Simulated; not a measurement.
# Diffusion-limited precipitation (Ham) of oxygen in silicon, with curvature and internal gettering, step by step

A worked calculation. Computed by a small Python program that keeps every step. Command: `OMP_NUM_THREADS=1 python calculate.py 3004365 3004366 out.jsonl oxyprecip walk`. One thread of a shared host (Intel(R) Xeon(R) Processor @ 2.30GHz), about 0.01 s of CPU time with the checks. Intermediate numbers are printed to about 6 digits and carried at full precision; extremes and crossings named in words are read from the listed rows.

N equal spheres grow from a supersaturated solution; each draws the steady flux of an isolated sphere, and the matrix concentration C falls as they grow.

Inputs (values chosen for the exercise, modelled on interstitial oxygen and iron in Czochralski silicon):
```
quantity                                 value    unit
oxygen concentration C0                6.2e+17  1/cm^3
solubility prefactor                   8.3e+22  1/cm^3
solubility energy                         1.53      eV
diffusion prefactor                       0.15  cm^2/s
diffusion energy                          2.55      eV
oxygen density in the precipitate C_p  4.6e+22  1/cm^3
interface energy gamma                    0.32   J/m^2
precipitate density N                  9.7e+11  1/cm^3
starting radius r0                         2.9      nm
temperature T                             1100       C
time t                                     1.5       h
metal diffusion prefactor              0.00085  cm^2/s
metal diffusion energy                   0.688      eV
gettering temperature T_g                  400       C
```

Constants: k_B = 8.617333262e-05 eV/K; k_B = 1.380649e-23 J/K.

## Solubility, diffusivity and critical radius

C* and D are prefactor x exp(-energy/(k_B T)); S = C0/C*; capillary length l = 2 gamma/(C_p k_B T); critical radius r_c = l/ln S (strain ignored). Temperatures in kelvin are T(C) + 273.15.

solubility C* = 2.01198e+17 1/cm^3

diffusivity D = 6.56147e-11 cm^2/s

supersaturation S = 3.08154

capillary length l = 0.733873 nm

critical radius r_c = 0.652083 nm

r0 is 4.45 times r_c, so the particles grow.

## Ham scales

Final radius without curvature: r_f = (r0^3 + 3 (C0 - C*)/(4 pi N C_p))^(1/3); time constant tau = 1/(4 pi N D r_f). Early law: r^2 = r0^2 + 2 D t (C0 - C*)/C_p.

final radius r_f = 13.1330 nm

time constant tau = 0.264454 h

radius from the early law = 25.5653 nm

The early law passes the final radius, so it has ceased to apply at this time.

## Growth for the time t

dr/dt = D (C - C* exp(l/r))/(C_p r), C = C0 - (4 pi/3) N C_p (r^3 - r0^3), integrated adaptively (tolerance 1e-10); oxygen precipitated = C0 - C, its share of the excess = (C0 - C)/(C0 - C*).

radius r = 12.9778 nm

oxygen precipitated = 4.03969e+17 1/cm^3

share of the excess precipitated = 0.964583

t/tau = 5.67: the excess is nearly exhausted.

## Full kinetics against the limiting laws

Share precipitated = (4 pi/3) N C_p (r^3 - r0^3)/(C0 - C*). Early law as above; Avrami form 1 - exp(-(2t/(3 tau))^(3/2)), which has the early slope for r0 = 0; late law 1 - share proportional to exp(-t/tau). Early-law shares above 1 are formal, as that law ignores depletion.

Course of precipitation:
```
t/tau    t (h)   r (nm)  share, full  share, early law  share, Avrami
0.03   0.00793   3.3734     0.006247       7.25685e-03    2.82443e-03
0.10   0.02645   4.2913     0.024382       2.83891e-02    1.70660e-02
0.20   0.05289   5.3323     0.056780       6.67382e-02    4.75203e-02
0.40   0.10578   6.9013     0.135806       1.65757e-01    1.28645e-01
0.70   0.18512   8.5579     0.268831       3.57729e-01    2.72975e-01
1.00   0.26445   9.7244     0.399507       5.91648e-01    4.19770e-01
1.50   0.39668  11.0100     0.584747       1.05815e+00    6.32121e-01
2.00   0.52891  11.7876     0.720062       1.60610e+00    7.85533e-01
3.00   0.79336  12.5525     0.871785       2.90691e+00    9.40894e-01
4.00   1.05782  12.8391     0.933651       4.44090e+00    9.87153e-01
```

The share grows as t^1.22 between the second and third rows (3/2 for negligible r0). The early law is within 10 % in 0 of the 10 rows. Between the last rows 1 - share decays at a rate 0.66/tau (1/tau in the late limit without curvature). The Avrami form gives 0.632 against 0.585 at 1.5 tau and 0.987 against 0.934 at 4 tau; its exponent keeps growing as t^(3/2), and it leaves out the curvature that keeps some oxygen in solution.

## Gettering of a fast metal

The precipitates act as perfect sinks: tau_g = 1/(4 pi N r D_m) with r after the time t, D_m = prefactor x exp(-energy/(k_B T_g)); mean spacing N^(-1/3).

metal diffusivity D_m = 6.00428e-09 cm^2/s

gettering time tau_g = 10.5283 s

mean spacing = 1.01020 um

Caution: one size class, no nucleation, no strain and no self-interstitials: real distributions coarsen, and the sinks work only while the metal is supersaturated.

Checks made by the program: integration without curvature against Ham's closed form (relative difference 2e-10).
